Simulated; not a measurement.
Ellingham lines: oxide stability, oxygen pressures, gas ratios and reactions at interfaces: one step, computed by a small program.

dG = dH - T dS with constant dH and dS, pure solids at unit activity unless said otherwise, pressures in bar. The gas reaction is 2 H2 + O2 -> 2 H2O. Melting, changes of phase, lower oxides and carbides, which would bend or add lines, are left out.

Task: Temperature at which the supplied gas reduces oxide 1; reduction by carbon. With r* the gas ratio in equilibrium with oxide 1 (a higher ratio reduces it), r* = ratio at T_r = (dH_gas - dH_1)/(dS_gas - dS_1 + 2 R ln ratio), given only if between 300 and 2500 K. Carbon reduces oxide 1 at 1 bar of CO above T_C = (dH_C - dH_1)/(dS_C - dS_1); log10 p(CO) at T = (dG_1 - dG_C)/(2 R T ln 10).

Inputs (values chosen for the exercise, modelled on MgO (oxide 1) and SiO2 (oxide 2)):

| quantity | value | unit |
|---|---|---|
| dH of oxide 1 | -1192 | kJ/mol O2 |
| dS of oxide 1 | -219 | J/(mol K) |
| dH of the gas reaction | -492 | kJ/mol O2 |
| dS of the gas reaction | -110 | J/(mol K) |
| temperature T | 725 | K |
| gas ratio supplied, reducing over oxidising | 6.1e+06 | - |
| dH of 2 C + O2 -> 2 CO | -223 | kJ/mol O2 |
| dS of 2 C + O2 -> 2 CO | 175 | J/(mol K) |

Reactions per mole of O2: 2 Mg + O2 -> oxide 1; Si + O2 -> oxide 2. Gas buffer: H2/H2O.

dG of oxide 1 = -1033.225 kJ/mol O2

Constants: R = 8.314462618 J/(mol K).

Give: T_r; T_C; log10 p(CO).

Result:

T_r: 1898 K

T_C = 2459 K

log10 p(CO) = -24.62

The CO line falls with T because the reaction makes gas, while oxide lines rise, so they cross. Pumping CO down to 1e-6 bar lowers T_C to 1554 K. Caution: T_C lies far above the range where constant dH and dS hold.
